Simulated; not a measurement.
Gas equilibrium in the Si-H-Cl system over solid silicon: deposition, etching and selectivity. Inputs raised by 5 %, one at a time. Computed by a small Python program. Command: `OMP_NUM_THREADS=1 python calculate.py 3021421 3021422 out.jsonl sicl sens`. One thread of a shared host (Intel(R) Xeon(R) Processor @ 2.30GHz), about 0.5 s of CPU time with the checks.

Ideal gas over pure silicon; species H2, HCl, SiCl4, SiHCl3, SiH2Cl2, SiCl2; Cl2 and SiH4 are negligible. Pressures in bar.

Inputs (values chosen for the exercise, modelled on the Si-H-Cl system): temperature T = 1020 K; pressure p = 0.1 bar; source per H2 in the feed y_s = 0.054; HCl per H2 in the feed y_h = 0.014; start: log10 p(HCl)/bar = -2; largest number of steps = 60.

Silicon source: SiHCl3.

dH of formation from Si, H2, Cl2 (kJ/mol): HCl -93.98, SiCl4 -657.4, SiHCl3 -498.7, SiH2Cl2 -326.3, SiCl2 -170.3

dS of formation (J/(mol K)): HCl 6.07, SiCl4 -129, SiHCl3 -102, SiH2Cl2 -89.3, SiCl2 36.6

Constants: R = 8.314462618 J/(mol K).

Method:
- Per H2: Cl = 3 y_s + y_h, H = 2 + 1 y_s + y_h, Si = y_s. Cl/H is conserved; Si/Cl is not.
- K_i = exp[-(dH_i - T dS_i)/(R T)]. Eliminating Cl2 with HCl, a species SiH_a Cl_c has p = K_i K_HCl^(-c) p(HCl)^c p(H2)^((a - c)/2) =: Q_i p(HCl)^c p(H2)^((a - c)/2).
- Two unknowns: for a trial p(HCl), p(H2) follows from the sum of pressures = p; the residual is r = log10[(sum c p)/(2 p(H2) + sum a p)] - log10(Cl/H), the sums running over all species with c chlorine and a hydrogen atoms, HCl included.
- Newton steps in log10 p(HCl) with a backward difference of 1e-6; where no p(H2) fits (a dash) the trial is lowered by 0.5 and later steps stay below it, by halving; the larger root for p(H2) is taken; stop at |r| < 1e-10.
- (Si/Cl) in equilibrium = sum of silicon species/(sum c p). Yield = 1 - (Si/Cl)eq/(Si/Cl)feed: positive for deposition, negative for etching. The feed is at the boundary when y_s/(Cl per H2) equals the equilibrium ratio.

Runs:
```
input moved                     from      to  Si/Cl in equilibrium  share of chlorine as HCl
base run                           -       -               0.27242                   0.09438
temperature T (K)               1020    1071               0.26113                   0.13821
pressure p (bar)                 0.1   0.105               0.27309                   0.09309
source per H2 in the feed y_s  0.054  0.0567               0.27288                   0.09160
HCl per H2 in the feed y_h     0.014  0.0147               0.27246                   0.09415
```

Exponents ln(y'/y) / ln(x'/x):
```
input                          Si/Cl in equilibrium  share of chlorine as HCl
temperature T                                -0.867                     7.819
pressure p                                    0.050                    -0.283
source per H2 in the feed y_s                 0.035                    -0.612
HCl per H2 in the feed y_h                    0.003                    -0.051
```

Which inputs matter most for each result?

Among the inputs moved here: Si/Cl in equilibrium answers most in size to temperature T (exponent -0.867), next to pressure p (+0.050). Share of chlorine as HCl answers most in size to temperature T (exponent +7.819), next to source per H2 in the feed y_s (-0.612).

Caution (all rows): at this temperature surface kinetics limit the rate, and the equilibrium yield only bounds the size of the real one.
